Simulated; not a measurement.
# Changing the precipitate density N

Model: diffusion-limited precipitation (Ham) of oxygen in silicon, with curvature and internal gettering. Computed by a small Python program. Command: `OMP_NUM_THREADS=1 python calculate.py 3002403 3002404 out.jsonl oxyprecip sweep`. One thread of a shared host (Intel(R) Xeon(R) Processor @ 2.30GHz), about 0.05 s of CPU time with the checks.

N equal spheres grow from a supersaturated solution; each draws the steady flux of an isolated sphere, and the matrix concentration C falls as they grow.

Inputs (values chosen for the exercise, modelled on interstitial oxygen and iron in Czochralski silicon):

| quantity | value | unit |
|---|---|---|
| oxygen concentration C0 | 5.6e+17 | 1/cm^3 |
| solubility prefactor | 9.4e+22 | 1/cm^3 |
| solubility energy | 1.52 | eV |
| diffusion prefactor | 0.12 | cm^2/s |
| diffusion energy | 2.51 | eV |
| oxygen density in the precipitate C_p | 4.6e+22 | 1/cm^3 |
| interface energy gamma | 0.33 | J/m^2 |
| starting radius r0 | 1.2 | nm |
| temperature T | 800 | C |
| time t | 6.6 | h |
| metal diffusion prefactor | 0.00099 | cm^2/s |
| metal diffusion energy | 0.677 | eV |
| gettering temperature T_g | 600 | C |

Constants: k_B = 8.617333262e-05 eV/K; k_B = 1.380649e-23 J/K.

Method:
- C* and D are prefactor x exp(-energy/(k_B T)); S = C0/C*; capillary length l = 2 gamma/(C_p k_B T); critical radius r_c = l/ln S (strain ignored).
- Temperatures in kelvin are T(C) + 273.15.
- Final radius without curvature: r_f = (r0^3 + 3 (C0 - C*)/(4 pi N C_p))^(1/3); time constant tau = 1/(4 pi N D r_f). Early law: r^2 = r0^2 + 2 D t (C0 - C*)/C_p.
- dr/dt = D (C - C* exp(l/r))/(C_p r), C = C0 - (4 pi/3) N C_p (r^3 - r0^3), integrated adaptively (tolerance 1e-10); oxygen precipitated = C0 - C, its share of the excess = (C0 - C)/(C0 - C*).
- The precipitates act as perfect sinks: tau_g = 1/(4 pi N r D_m) with r after the time t, D_m = prefactor x exp(-energy/(k_B T_g)); mean spacing N^(-1/3).

One run for each value:

| precipitate density N (1/cm^3) | radius r (nm) | oxygen precipitated (1/cm^3) | time constant tau (h) | gettering time tau_g (s) |
|---|---|---|---|---|
| 1.00e+07 | 3.5429 | 8.2356e+10 | 1.7122e+05 | 1.8341e+05 |
| 6.00e+07 | 3.5429 | 4.9413e+11 | 5.1854e+04 | 3.0568e+04 |
| 3.00e+08 | 3.5429 | 2.4707e+12 | 1.7734e+04 | 6.1135e+03 |
| 2.00e+09 | 3.5428 | 1.6471e+13 | 5.0065e+03 | 9.1703e+02 |
| 1.00e+10 | 3.5428 | 8.2348e+13 | 1.7122e+03 | 1.8341e+02 |
| 6.00e+10 | 3.5423 | 4.9387e+14 | 5.1854e+02 | 3.0573e+01 |
| 3.00e+11 | 3.5398 | 2.4641e+15 | 1.7733e+02 | 6.1187e+00 |
| 2.00e+12 | 3.5229 | 1.6184e+16 | 5.0045e+01 | 9.2221e-01 |
| 1.00e+13 | 3.4464 | 7.5547e+16 | 1.7088e+01 | 1.8854e-01 |

Over the rows, radius r (nm) falls from 3.54 to 3.45; oxygen precipitated (1/cm^3) rises from 8.24e10 to 7.55e16 (exponent d ln y / d ln x about 0.99 throughout); time constant tau (h) falls from 171000 to 17.1 (exponent d ln y / d ln x about -0.67 throughout). At the low end the exponent of radius r is 0.00, close to 0: particles grow independently. The exponent of oxygen precipitated stays between 0.96 and 1.00, near 1: particles grow independently. The exponent of time constant tau stays at -0.67: tau goes as 1/(N r_f), with r_f as N^(-1/3). The exponent of gettering time tau_g stays between -1.00 and -0.99, near -1: more sinks of the same size.

Caution (all rows): one size class, no nucleation, no strain and no self-interstitials: real distributions coarsen, and the sinks work only while the metal is supersaturated.

Extremes, crossings and ranges named in words are read from the listed rows.
